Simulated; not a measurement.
# Image-sensor pixel with a pinned photodiode, signal and noise: several studies

A buried n layer between a heavily doped p+ surface layer and a p layer is emptied into a floating diffusion, read through a source follower with correlated double sampling (reset noise cancelled). One-dimensional abrupt junctions; no blooming, lag or crosstalk.

Values chosen for this exercise; material values close to those of silicon: temperature T = 293 K; band gap Eg = 1.13 eV; relative permittivity of the semiconductor eps_r = 11.7; conduction-band density of states at T Nc = 2.66e19 cm^-3; valence-band density of states at T Nv = 2.59e19 cm^-3; photodiode area A = 0.47 um^2; doping of the buried n layer Nn = 1.2e17 cm^-3; thickness of that layer a = 150 nm; doping of the p layer below Np = 2.1e15 cm^-3; built-in voltage Vb = 0.8 V; floating-diffusion capacitance Cf = 0.62 fF; usable swing of the floating diffusion dV = 0.9 V; source-follower gain As = 0.86; read noise at the output vn = 69 uV; absorption coefficient (light near 940 nm) al = 0.0188 1/um; optical loss before the silicon Rf = 0.21; dead layer x1 = 0.07 um; depth of collection x2 = 2 um; generation lifetime tg = 0.0022 s; depleted depth Wd = 1.3 um; diffusion dark flux per ni^2 Jd = 4.5e6 x 1e-20 cm^4/s; gain non-uniformity pr = 1.1 %; exposure ti = 5 ms; photons on the photodiode per exposure Ph = 3300.

Constants: q = 1.602176634e-19 C, kB = 1.380649e-23 J/K, Vt = kB T/q, eps0 = 8.8541878128e-14 F/cm where lengths are in cm. Results are converted to the units shown.

Each table varies one quantity; the others keep the values above.

## Effect of the floating-diffusion capacitance

With k = 1 + Nn/Np, the two depletion regions meet at depth x = a sqrt(k)/(1 + sqrt(k)) from the p+ side; pinning voltage Vp = q Nn x^2/(2 eps0 eps_r) - Vb. Electrons in the diode at zero bias: Nn A [a - x0 (1 + 1/sqrt(k))], x0 = sqrt(2 eps0 eps_r Vb/(q Nn)). Floating-diffusion limit Cf dV/q; full well FW is the smaller of the two; conversion gain CG = q As/Cf; read noise in electrons vn/CG. QE = (1 - Rf)[exp(-al x1) - exp(-al x2)]. ni = sqrt(Nc Nv) exp(-Eg/(2 Vt)), Eg in volts; dark rates ni Wd A/tg (generation) and Jd ni^2 A (diffusion). Signal S = QE Ph; variance = S + dark rate x ti + (vn/CG)^2 + (pr S)^2; SNR = 20 log10(S/noise); dynamic range 20 log10(FW/noise at S = 0).

The same in every row: Vp (V) = 0.8318; QE = 0.02811; dark rate (electrons/s) = 1.400.

Effect of the floating-diffusion capacitance:
```
Cf (fF),FW (electrons),read noise (electrons),SNR (dB),dynamic range (dB)
0.25,1404,0.1252,19.62,79.39
0.41,2303,0.2053,19.62,80.33
0.67,2536,0.3355,19.62,77.31
1.1,2536,0.5508,19.61,73.16
1.8,2536,0.9014,19.59,68.95
3,2536,1.502,19.52,64.54
4.9,2536,2.454,19.36,60.28
8,2536,4.006,18.94,56.03
```

What does the comparison show?

As Cf goes from 0.25 to 8 fF, the SNR falls from 19.6 to 18.9 dB and the dynamic range goes from 79.4 through a maximum of 80.3 (at Cf = 0.41 fF among the rows listed) to 56.0 dB. FW rises from 1400 to 2540 electrons and the read noise rises from 0.125 to 4.01 electrons. While the floating diffusion limits FW both scale with Cf, so the dynamic range changes only through the dark shot noise, 0.084 electrons, which weighs less as the read noise grows; the diode takes over at Cf = 0.452 fF, beyond which only the noise grows.

## Effect of the thickness of that layer

Same model as above.

The same in every row: read noise (electrons) = 0.3105; QE = 0.02811; dark rate (electrons/s) = 1.400; SNR (dB) = 19.62.

Result of one run:
```
a (nm),Vp (V),FW (electrons),dynamic range (dB)
220,2.710,3483,80.69
```

What becomes of these results when the thickness of that layer a is changed from 220 to 110 nm, all else the same?

Result of the changed run:
```
a (nm),Vp (V),FW (electrons),dynamic range (dB)
110,0.07756,280.5,58.81
```

The whole series:
```
a (nm),Vp (V),FW (electrons),dynamic range (dB)
110,0.07756,280.5,58.81
130,0.4257,1408,72.83
140,0.6215,1972,75.76
160,1.057,3100,79.68
180,1.550,3483,80.69
200,2.101,3483,80.69
220,2.710,3483,80.69
```

As a goes from 110 to 220 nm, the SNR stays at 19.6 dB and the dynamic range rises from 58.8 to 80.7 dB. Vp rises from 0.0776 to 2.71 V and FW rises from 280 to 3480 electrons. For a = 200, 220 Vp passes 2 V, too high to empty the diode fully into a floating diffusion at usual supplies.

## Effect of the absorption coefficient

Same model as above.

The same in every row: Vp (V) = 0.8318; FW (electrons) = 2536; read noise (electrons) = 0.3105; dark rate (electrons/s) = 1.400; dynamic range (dB) = 77.94.

Results:
```
al (1/um),QE,SNR (dB)
0.01,0.01509,16.94
0.027,0.04004,21.14
0.074,0.1046,25.20
0.2,0.2495,28.74
0.55,0.4972,31.36
1.5,0.6719,32.43
11,0.3658,30.22
30,0.09674,24.88
```

Estimate the missing row, al = 4.1 1/um.

Computed row:
```
al (1/um),QE,SNR (dB)
4.1,0.5927,31.99
```

With this row back in the table: As al goes from 0.01 to 30 1/um, the SNR goes from 16.9 through a maximum of 32.4 (at al = 1.5 1/um among the rows listed) to 24.9 dB and the dynamic range stays at 77.9 dB. QE goes from 0.0151 through a maximum of 0.672 (at al = 1.5 1/um among the rows listed) to 0.0967: weakly absorbed light passes through, strongly absorbed light dies in the dead layer.

Computed by a small program: `OMP_NUM_THREADS=1 python calculate.py 2630007 2630008 out.jsonl`, one thread of a shared Intel Xeon 2.30GHz, about 0.01 s for the whole run.
